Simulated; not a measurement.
# Changing the trap density N_t

Model: carrier lifetime from Shockley-Read-Hall, radiative, Auger and surface recombination. Computed by a small Python program. Command: `OMP_NUM_THREADS=1 python calculate.py 3006838 3006839 out.jsonl lifetime sweep`. One thread of a shared host (Intel(R) Xeon(R) Processor @ 2.30GHz), about 0.02 s of CPU time with the checks.

Energies are counted from the top of the valence band. Boltzmann statistics, full ionisation, and equal excess densities of electrons and holes.

Inputs (values chosen for the exercise, with bands modelled on ZnSe): gap E_g = 2.76 eV; electron mass m_e = 0.144 m_0; valleys M_c = 1; hole mass m_h = 0.725 m_0; temperature T = 300 K; doping N = 2.6e+15 cm^-3; trap level E_t = 0.918 eV; electron cross-section sigma_n = 6.6e-17 cm^2; hole cross-section sigma_p = 5e-16 cm^2; radiative coefficient B = 2.1e-10 cm^3/s; Auger coefficient C_n = 2.3e-31 cm^6/s; Auger coefficient C_p = 9e-31 cm^6/s; excess density dn = 2.9e+12 cm^-3; generation rate G = 1.9e+18 cm^-3 s^-1; diffusion coefficient D = 21 cm^2/s; surface velocity S = 24 cm/s; thickness W = 30 micrometre.

Doping: n-type. Surface term: two equal surfaces.

Constants: m_0 = 9.1093837015e-31 kg; k_B = 1.380649e-23 J/K; h = 6.62607015e-34 J s; k_B = 8.617333262e-05 eV/K.

Method:
- N_c = 2 M_c (2 pi m_e k_B T/h^2)^(3/2) and N_v = 2 (2 pi m_h k_B T/h^2)^(3/2), masses in units of m_0.
- n_i = sqrt(N_c N_v) exp(-E_g/2 k_B T); majority density N/2 + sqrt(N^2/4 + n_i^2), minority density n_i^2 over it.
- v = sqrt(3 k_B T/m) with m_e or m_h; tau_n0 = 1/(sigma_n v_n N_t), tau_p0 = 1/(sigma_p v_p N_t); n1 = N_c exp(-(E_g - E_t)/k_B T), p1 = N_v exp(-E_t/k_B T).
- The slowest diffusion mode has x tan x = S W/(2 D) with 0 < x < pi/2 (bisection), and tau_s = W^2/(4 x^2 D). The common approximation is W/(2 S) + W^2/(pi^2 D).
- With n = n_0 + dn, p = p_0 + dn and U/dn = 1/tau: (n p - n_i^2)/dn = n_0 + p_0 + dn = s; 1/tau_SRH = s/[tau_p0 (n + n1) + tau_n0 (p + p1)]; 1/tau_rad = B s; 1/tau_Aug = (C_n n + C_p p) s; the rates add, with 1/tau_s.
- Radiative efficiency = tau_eff/tau_rad; effective diffusion length = sqrt(D tau_eff).
- dn solves dn/tau_eff(dn) = G (60 bisections in ln dn between 1e-2 and 1e22 cm^-3); the splitting of the quasi-Fermi levels is k_B T ln(n p/n_i^2).

One run for each value; columns: (1) trap density N_t (cm^-3); (2) effective lifetime at dn (s); (3) radiative efficiency at dn; (4) quasi-Fermi splitting under G (eV); (5) effective diffusion length at dn (micrometre):
```
(1)              (2)      (3)     (4)     (5)
1.00e+10  1.7772e-06  0.97146  2.2014  61.092
5.00e+10  1.7764e-06  0.97098  2.2014  61.077
3.00e+11  1.7710e-06  0.96805  2.2014  60.985
1.00e+12  1.7561e-06  0.95992  2.2011  60.728
7.00e+12  1.6382e-06  0.89545  2.1993  58.653
2.00e+14  5.1837e-07  0.28334  2.1695  32.994
1.00e+15  1.3522e-07  0.07391  2.1348  16.851
```

Give the missing row, trap density N_t (cm^-3) = 4.00e+13.

Computed row; columns: (1) trap density N_t (cm^-3); (2) effective lifetime at dn (s); (3) radiative efficiency at dn; (4) quasi-Fermi splitting under G (eV); (5) effective diffusion length at dn (micrometre):
```
(1)              (2)      (3)     (4)     (5)
4.00e+13  1.1963e-06  0.65391  2.1912  50.122
```

Interpolating between the two neighbouring rows (the first column on a logarithmic scale, the others too where they are positive) misses most in radiative efficiency at dn, by 25 %. Over the rows, effective lifetime at dn (s) falls from 1.78e-6 to 1.35e-7 (exponent d ln y / d ln x -3.0e-4 between the first rows and -0.83 between the last); radiative efficiency at dn falls from 0.971 to 0.0739 (exponent d ln y / d ln x -3.0e-4 between the first rows and -0.83 between the last); quasi-Fermi splitting under G (eV) falls from 2.20 to 2.13. At the low end the exponent of effective lifetime at dn is 0.00, close to 0: other channels rule.

Caution (rows 1.00e15): the trap density is not small against the doping, so trapped charge breaks the equality of the excess densities.
